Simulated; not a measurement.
# Interface traps by the conductance method, a continuum of levels: what changes with what

MOS capacitor on an n-type substrate; psi is the band bending, negative in depletion; only majority carriers are counted. The traps exchange electrons with the conduction band; their admittance lies in parallel with Cd, and that pair in series with Cox and Rs. w = 2 pi f.

Parameters, values chosen for the exercise; band and dielectric values close to those of silicon: temperature T = 350 K; relative permittivity eps_r = 11.9; donor density Nd = 4.2e16 cm^-3; equivalent oxide thickness EOT = 1.9 nm; band bending psi ps = -0.232 V; capture cross-section for electrons sn = 1.2e-17 cm^2; thermal velocity vth = 2.5e7 cm/s; interface trap density Dit = 9.8e10 cm^-2 eV^-1; series resistance times area Rs = 0 ohm cm^2.

Constants: q = 1.602176634e-19 C, kB = 1.380649e-23 J/K, Vt = kB T/q, eps0 = 8.8541878128e-14 F/cm where lengths are in cm. Results are converted to the units shown.

Each table varies one quantity; the others keep the values above.

## Sensitivity to the trap density

At the peak frequency, f = 1812.5 Hz. Cox = 3.9 eps0/EOT, LD = sqrt(eps0 eps_r Vt/(q Nd)), u = psi/Vt, Cd = (eps0 eps_r/(sqrt(2) LD)) |exp(u) - 1|/sqrt(exp(u) - u - 1); ns = Nd exp(u); tau = 1/(sn vth ns), Cit = q Dit (Dit per eV). With x = w tau: Gp/w = Cit ln(1 + x^2)/(2 x), Cp = Cd + Cit arctan(x)/x. Z = Rs + 1/(i w Cox) + 1/(Gp + i w Cp); the bridge reads 1/Z = Gm + i w Cm. Ignoring Rs: Gp/w = w Cox^2 Gm/[Gm^2 + w^2 (Cox - Cm)^2].

Sensitivity to the trap density:
```
Dit (cm^-2 eV^-1)   Cit/Cox  Gp/w (nF/cm^2)  Cm (nF/cm^2)  Gm/w (nF/cm^2)
3.6e9              3.174e-4          0.2321         123.7          0.2016
1.1e10             9.697e-4          0.7091         124.3          0.6154
3.2e10             0.002821           2.063         125.9           1.787
9.4e10             0.008287           6.060         130.7           5.219
2.8e11              0.02468           18.05         145.0           15.29
8.2e11              0.07229           52.86         185.9           42.63
2.4e12               0.2116           154.7         298.9           108.6
```

Read the table: what changes, and by how much?

Gp/w is proportional to Dit, while the reading Gm/w rises from 0.202 to 109 nF/cm^2, as Dit^(1.00) between the first two rows and Dit^(0.87) between the last two.

## The peak against band bending

The peak lies at x = 1.9803 with Gp/w = 0.40237 Cit. Dit and sn are taken as constant. The last column is the peak Gm/w reading at that frequency, Z = Rs + 1/(i w Cox) + 1/(Gp + i w Cp); the bridge reads 1/Z = Gm + i w Cm.

The peak against band bending:
```
ps (V)   tau (s)  peak frequency (Hz)  Cd (nF/cm^2)  Gm/w there (nF/cm^2)
-0.06   5.802e-7              5.432e5         278.9                 4.709
-0.106  2.667e-6              1.182e5         208.5                 5.040
-0.151  1.186e-5              2.658e4         170.0                 5.237
-0.196  5.271e-5                 5979         146.0                 5.365
-0.241  2.344e-4                 1345         129.6                 5.455
-0.287  0.001077                292.6         117.5                 5.524
-0.332  0.004789                65.82         108.4                 5.576
-0.377   0.02129                14.80         101.1                 5.618
-0.422   0.09466                3.330         95.12                 5.653
```

Read the table: what changes, and by how much?

The peak frequency falls from 5.43e5 to 3.33 Hz, a decade for every 69.4 mV of band bending, since ns falls as exp(psi/Vt). A bridge working from 100 Hz to 1 MHz sees the peak in 6 of these 9 rows, a window of 0.278 eV. The height of Gp/w stays at 6.32 nF/cm^2, while the reading Gm/w rises from 4.71 to 5.65 nF/cm^2.

Numbers from a small program (`OMP_NUM_THREADS=1 python calculate.py 2030113 2030114 out.jsonl`; about 0.02 s on one thread of a shared Intel Xeon 2.30GHz).
